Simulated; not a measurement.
# Inputs raised by 5 %, one at a time

Model: transient enhanced diffusion after implantation: plus-n interstitials, dissolving clusters and loss to the surface. Computed by a small Python program. Command: `OMP_NUM_THREADS=1 python calculate.py 3031527 3031528 out.jsonl ted sens`. One thread of a shared host (Intel(R) Xeon(R) Processor @ 2.30GHz), about 0.01 s of CPU time with the checks.

The implant leaves n Q interstitials in clusters at depth R_p. While clusters last they hold the free interstitials at a supersaturation S = C_I/C_I*; interstitials drain to the surface, and the part f_I of the dopant diffusion that uses interstitials speeds up in proportion to S.

Inputs (values chosen for the exercise, modelled on boron in silicon):
```
quantity                                        value      unit
dopant prefactor D0                             0.921    cm^2/s
dopant activation energy E                       3.49        eV
interstitial share f_I of the diffusion             1         -
prefactor of D_I C_I*                         9.2e+25  1/(cm s)
activation energy of D_I C_I*                    4.99        eV
prefactor S0 of the supersaturation           4.6e-05         -
energy E_S of the supersaturation                1.66        eV
implant dose Q                                1.2e+13    1/cm^2
interstitials kept per ion n                        1         -
depth of the damage R_p                            32        nm
surface recombination length L_s                  1.3        nm
starting width of the dopant profile sigma_0        4        nm
anneal (peak) temperature T                       875         C
hold time t                                       450         s
```

Anneal: isothermal.

Constants: k_B = 8.617333262e-05 eV/K.

Method:
- D* = D0 exp(-E/(k_B T)); D_I C_I* = P0 exp(-E_I/(k_B T)); S = 1 + S0 exp(E_S/(k_B T)); flux to the surface J = D_I C_I* (S - 1)/(R_p + L_s); D/D* = f_I S + (1 - f_I)/S, taking vacancies as depleted to 1/S. 1 nm = 1e-7 cm.
- Temperatures in kelvin are T(C) + 273.15.
- The clusters last tau = n Q/J. If they dissolve fully at this T, the extra budget is (D/D* - 1) D* tau.
- Isothermal: T is constant for the time t. Integrate dN/dt = -J while N > 0 from N = n Q, and d(Dt)/dt = D* (D/D*) while N > 0, D* afterwards; sigma^2 = sigma_0^2 + 2 (Dt).

Runs:
```
input moved                                           from        to  budget (Dt) with the transient (cm^2)  final width sigma (nm)  duration tau (s)  enhancement D/D*
base run                                                 -         -                             1.7344e-12                  19.050            3.9088            890.79
prefactor of D_I C_I* (1/(cm s))                   9.2e+25  9.66e+25                             1.6613e-12                  18.662            3.7226            890.79
prefactor S0 of the supersaturation                4.6e-05  4.83e-05                             1.7344e-12                  19.050            3.7226            935.28
depth of the damage R_p (nm)                            32      33.6                             1.8082e-12                  19.433            4.0966            890.79
surface recombination length L_s (nm)                  1.3     1.365                             1.7374e-12                  19.065            3.9164            890.79
hold time t (s)                                        450     472.5                             1.7444e-12                  19.102            3.9088            890.79
starting width of the dopant profile sigma_0 (nm)        4       4.2                             1.7344e-12                  19.093            3.9088            890.79
```

Exponents ln(y'/y) / ln(x'/x):
```
input                                         budget (Dt) with the transient  final width sigma  duration tau  enhancement D/D*
prefactor of D_I C_I*                                                 -0.883             -0.422        -1.000             0.000
prefactor S0 of the supersaturation                                    0.000              0.000        -1.000             0.999
depth of the damage R_p                                                0.854              0.409         0.962             0.000
surface recombination length L_s                                       0.035              0.017         0.040             0.000
hold time t                                                            0.117              0.056         0.000             0.000
starting width of the dopant profile sigma_0                           0.000              0.046         0.000             0.000
```

Among the inputs moved here: budget (Dt) with the transient answers most in size to prefactor of D_I C_I* (exponent -0.883), next to depth of the damage R_p (+0.854); its exponent is below 0.0005 for prefactor S0 of the supersaturation, starting width of the dopant profile sigma_0. Final width sigma answers most in size to prefactor of D_I C_I* (exponent -0.422), next to depth of the damage R_p (+0.409); its exponent is below 0.0005 for prefactor S0 of the supersaturation. Duration tau answers most in size to prefactor of D_I C_I* (exponent -1.000), and about equally to prefactor S0 of the supersaturation (-1.000); its exponent is below 0.0005 for hold time t, starting width of the dopant profile sigma_0. Its exponent -1.000 in prefactor S0 of the supersaturation: the flux follows S. enhancement D/D* answers most in size to prefactor S0 of the supersaturation (exponent +0.999); its exponent is below 0.0005 for prefactor of D_I C_I*, depth of the damage R_p, surface recombination length L_s, hold time t, starting width of the dopant profile sigma_0.

Caution (all rows): a constant S is a simplification: real clusters ripen, so S falls during the anneal; extrinsic diffusion, dopant clustering and the effect of the surface on the dopant profile are ignored.
